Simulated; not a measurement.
Diffusion-limited precipitation (Ham) of oxygen in silicon, with curvature and internal gettering. From radius r back to time t. Computed by a small Python program. Command: `OMP_NUM_THREADS=1 python calculate.py 3010483 3010484 out.jsonl oxyprecip inv`. One thread of a shared host (Intel(R) Xeon(R) Processor @ 2.30GHz), about 0.03 s of CPU time with the checks.

N equal spheres grow from a supersaturated solution; each draws the steady flux of an isolated sphere, and the matrix concentration C falls as they grow.

Inputs (values chosen for the exercise, modelled on interstitial oxygen and iron in Czochralski silicon): oxygen concentration C0 = 1.1e+18 1/cm^3; solubility prefactor = 8.1e+22 1/cm^3; solubility energy = 1.51 eV; diffusion prefactor = 0.14 cm^2/s; diffusion energy = 2.52 eV; oxygen density in the precipitate C_p = 4.6e+22 1/cm^3; interface energy gamma = 0.43 J/m^2; precipitate density N = 2.5e+09 1/cm^3; starting radius r0 = 2.3 nm; temperature T = 800 C.

Constants: k_B = 8.617333262e-05 eV/K; k_B = 1.380649e-23 J/K.

Method:
- C* and D are prefactor x exp(-energy/(k_B T)); S = C0/C*; capillary length l = 2 gamma/(C_p k_B T); critical radius r_c = l/ln S (strain ignored).
- Temperatures in kelvin are T(C) + 273.15.
- dr/dt = D (C - C* exp(l/r))/(C_p r), C = C0 - (4 pi/3) N C_p (r^3 - r0^3), integrated adaptively (tolerance 1e-10); oxygen precipitated = C0 - C, its share of the excess = (C0 - C)/(C0 - C*).

Task: A run gave the result below. Find the time t, known to lie between 5.9 and 12 h.

radius r = 5.905652 nm

Result:

Each step takes the trial c = (a f_b - b f_a)/(f_b - f_a), f being the result less the target and a, b, c the logarithms of the listed values; c replaces end b, the old b replaces a if the sign of f changed, and otherwise f_a is halved.

Scan of the range:
```
time t (h)  radius r (nm)
5.90              5.09220
6.64              5.34054
7.48              5.60915
8.41              5.89230
9.47              6.19929
10.70             6.53749
12.00             6.87691
```

False position (Illinois rule, in the logarithm of the input) inside the bracket:
```
step    end a    end b    trial  radius r (nm)
1     8.41000  9.47000  8.45355        5.90522
2     9.47000  8.45355  8.45495        5.90564
3     9.47000  8.45495  8.45504        5.90566
4     8.45495  8.45504  8.45500        5.90565
```

Radius r rises at every point of a 13-point scan of the range (every second point is shown), so one value fits; it is bracketed by 8.41 and 9.47. Answer: time t = 8.455 h.
